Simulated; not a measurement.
# Worked calculation: interface traps by the conductance method, one level

A small program, about 0.01 s, one thread, Intel Xeon 2.30GHz (shared host): `OMP_NUM_THREADS=1 python calculate.py 2030053 2030054 out.jsonl` Printed values are rounded.

MOS capacitor on an n-type substrate; psi is the band bending, negative in depletion; only majority carriers are counted. The traps exchange electrons with the conduction band; their admittance lies in parallel with Cd, and that pair in series with Cox and Rs. w = 2 pi f.

Inputs (values chosen for the exercise); band and dielectric values those of a made-up semiconductor: temperature T = 200 K; relative permittivity eps_r = 8.76; donor density Nd = 1e17 cm^-3; equivalent oxide thickness EOT = 18 nm; band bending psi ps = -0.112 V; capture cross-section for electrons sn = 1.2e-17 cm^2; thermal velocity vth = 2.3e7 cm/s; density of the level Nt = 2.8e10 cm^-2; series resistance times area Rs = 0.083 ohm cm^2; occupation of the level at this bias ft = 0.31; signal frequency f = 1.3e5 Hz.

Constants: q = 1.602176634e-19 C, kB = 1.380649e-23 J/K, Vt = kB T/q, eps0 = 8.8541878128e-14 F/cm where lengths are in cm. Results are converted to the units shown.

## Capacitances and time constant

Cox = 3.9 eps0/EOT, LD = sqrt(eps0 eps_r Vt/(q Nd)), u = psi/Vt, Cd = (eps0 eps_r/(sqrt(2) LD)) |exp(u) - 1|/sqrt(exp(u) - u - 1); ns = Nd exp(u); tau = ft/(sn vth ns), Cit = q Nt ft (1 - ft)/Vt.

Cox = 191.841 nF/cm^2
Cd = 255.640 nF/cm^2
ns = 1.50565e14 cm^-3
tau = 7.45982e-6 s
Cit = 55.6771 nF/cm^2

## Parallel conductance and capacitance

With x = w tau: Gp/w = Cit x/(1 + x^2), Cp = Cd + Cit/(1 + x^2).

x = 6.09329
Gp/w = 8.89779 nF/cm^2
Cp = 257.100 nF/cm^2

The peak of Gp/w lies at x = 1 with the height 0.5 Cit; this frequency gives 0.160 Cit.

## What the bridge reads

Z = Rs + 1/(i w Cox) + 1/(Gp + i w Cp); the bridge reads 1/Z = Gm + i w Cm.

Cm = 109.865 nF/cm^2
Gm/w = 2.44239 nF/cm^2

## Extraction from the readings

Ignoring Rs: Gp/w = w Cox^2 Gm/[Gm^2 + w^2 (Cox - Cm)^2].

extracted Gp/w = 13.3643 nF/cm^2

The uncorrected series resistance makes this 50 % above the true Gp/w.

Time and hardware: the run behind this took under 0.01 s of wall time on one thread of Intel Xeon at 2.3 GHz. The machine was shared with other jobs.
